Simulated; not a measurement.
# Mobility limited by charged threading dislocations, step by step

A worked calculation. Computed by a small Python program that keeps every step. Command: `OMP_NUM_THREADS=1 python calculate.py 3007847 3007848 out.jsonl disl walk`. One thread of a shared host (Intel(R) Xeon(R) Processor @ 2.30GHz), about 0.01 s of CPU time with the checks. Intermediate numbers are printed to about 6 digits and carried at full precision; extremes and crossings named in words are read from the listed rows.

Parallel lines trap electrons, one site every c, and the current flows across them. Donors are taken as fully ionised and statistics as non-degenerate; SI units, mass times m_0.

Inputs (values chosen for the exercise, modelled on ZnO):
```
quantity                                  value        unit
effective mass m                           0.28         m_0
permittivity eps                            8.1           -
site spacing c along the line               5.2    angstrom
largest filling f_0                           1           -
acceptor level E_t below the band edge        1          eV
dislocation density N_dis               2.2e+07      1/cm^2
donor density N                         1.1e+17      1/cm^3
lattice mobility at 300 K                   380  cm^2/(V s)
temperature T                               400           K
```

Band: parabolic. Filling of the line: limited by its own charge.

Constants: m_0 = 9.1093837015e-31 kg; k_B = 1.380649e-23 J/K; hbar = 1.054571817e-34 J s; e^2/(4 pi eps_0) = 14.39964548 eV angstrom; k_B = 8.617333262e-05 eV/K; eps_0 = 8.8541878128e-12 F/m; e = 1.602176634e-19 C.

## Line charge and screening

Filling f solves f = min(f_0, f*), where f* makes the line potential equal the available energy: (e^2 f/(4 pi eps eps_0 c)) (2 ln(R/r_0) - 1) = E_t - k_B T ln(N_c/N), R = sqrt(f/(pi c N)) the Read radius, r_0 = c/f, N_c = 2 (m k_B T/(2 pi hbar^2))^(3/2). Free electrons n = N - f N_dis/c; screening length lambda = sqrt(eps eps_0 k_B T/(e^2 n)).

filling f = 0.405794

Read radius R = 47.5204 nm

free electrons n = 1.09828e+17 1/cm^3

screening length lambda = 11.8528 nm

share of electrons trapped = 0.156074 %

The charge of the line limits its filling below f_0. The depleted cylinders cover 0.16 % of the area; the mean distance between lines is 2130 nm. Caution: the Read radius sqrt(f/(pi c N)) exceeds three screening lengths: the line potential is not weak, and the Born approximation overstates the scattering, possibly several times.

## Dislocation scattering

tau(k) = hbar^3 (eps eps_0)^2 c^2 (1 + 4 lambda^2 k^2)^(3/2)/(N_dis m e^4 f^2 lambda^4), k the wave number across the lines; mu_dis = (e/m) int x tau exp(-x) dx with x = hbar^2 k^2/(2 m k_B T), 160 Gauss-Legendre points in sqrt(x) from 0 to sqrt(32). Closed form for lambda k >> 1: mu = 30 sqrt(2 pi) (eps eps_0)^2 c^2 (k_B T)^(3/2)/(N_dis e^3 f^2 lambda sqrt(m)).

tau at x = 1 = 23297.7 fs

dislocation mobility = 483304 cm^2/(V s)

closed form = 481273 cm^2/(V s)

The closed form is 99.6 % of the integral.

## Total mobility

Other processes: Brooks-Herring mobility of a classical gas, mu_I = 128 sqrt(2 pi) (eps eps_0)^2 (k_B T)^(3/2)/(N e^3 sqrt(m) [ln(1 + b) - b/(1 + b)]), b = 24 m k_B T lambda^2/hbar^2; lattice mobility times (T/300 K)^(-2); Matthiessen's rule.

impurity mobility = 5856.62 cm^2/(V s)

lattice mobility = 213.75 cm^2/(V s)

total mobility = 206.135 cm^2/(V s)

resistivity = 0.275691 ohm cm

Dislocations hold 0 % of 1/mu, impurities 4 % and the lattice 96 %. Dislocation and lattice-plus-impurity scattering would be equal at N_dis = 5.2e10 per cm^2 if n and f stayed as they are.

Checks made by the program: relaxation time against the angular integral of the screened line potential (relative difference below 1e-10).
